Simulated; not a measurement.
# Worked calculation: interface traps by the conductance method, a continuum of levels

Numbers from a small program (`OMP_NUM_THREADS=1 python calculate.py 2030095 2030096 out.jsonl`; about 0.01 s on one thread of a shared Intel Xeon 2.30GHz). Printed values are rounded.

MOS capacitor on an n-type substrate; psi is the band bending, negative in depletion; only majority carriers are counted. The traps exchange electrons with the conduction band; their admittance lies in parallel with Cd, and that pair in series with Cox and Rs. w = 2 pi f.

Inputs (values chosen for the exercise); band and dielectric values close to those of 4H silicon carbide:

| symbol | value | unit | meaning |
|---|---|---|---|
| T | 300 | K | temperature |
| eps_r | 9.68 |  | relative permittivity |
| Nd | 3.4e17 | cm^-3 | donor density |
| EOT | 16 | nm | equivalent oxide thickness |
| ps | -0.258 | V | band bending psi |
| sn | 1.9e-16 | cm^2 | capture cross-section for electrons |
| vth | 1.9e7 | cm/s | thermal velocity |
| Dit | 3.8e10 | cm^-2 eV^-1 | interface trap density |
| Rs | 0.14 | ohm cm^2 | series resistance times area |
| f | 9000 | Hz | signal frequency |

Constants: q = 1.602176634e-19 C, kB = 1.380649e-23 J/K, Vt = kB T/q, eps0 = 8.8541878128e-14 F/cm where lengths are in cm. Results are converted to the units shown.

## Capacitances and time constant

Cox = 3.9 eps0/EOT, LD = sqrt(eps0 eps_r Vt/(q Nd)), u = psi/Vt, Cd = (eps0 eps_r/(sqrt(2) LD)) |exp(u) - 1|/sqrt(exp(u) - u - 1); ns = Nd exp(u); tau = 1/(sn vth ns), Cit = q Dit (Dit per eV).

Cox = 215.8208 nF/cm^2
Cd = 317.0940 nF/cm^2
ns = 1.574961e13 cm^-3
tau = 1.758827e-5 s
Cit = 6.088271 nF/cm^2

## Parallel conductance and capacitance

With x = w tau: Gp/w = Cit ln(1 + x^2)/(2 x), Cp = Cd + Cit arctan(x)/x.

x = 0.9945932
Gp/w = 2.104956 nF/cm^2
Cp = 321.8851 nF/cm^2

The peak of Gp/w lies at x = 1.98 with the height 0.402 Cit; this frequency gives 0.346 Cit.

## What the bridge reads

Z = Rs + 1/(i w Cox) + 1/(Gp + i w Cp); the bridge reads 1/Z = Gm + i w Cm.

Cm = 129.1966 nF/cm^2
Gm/w = 0.4712496 nF/cm^2

## Extraction from the readings

Ignoring Rs: Gp/w = w Cox^2 Gm/[Gm^2 + w^2 (Cox - Cm)^2].

extracted Gp/w = 2.925136 nF/cm^2

The uncorrected series resistance makes this 39 % above the true Gp/w.
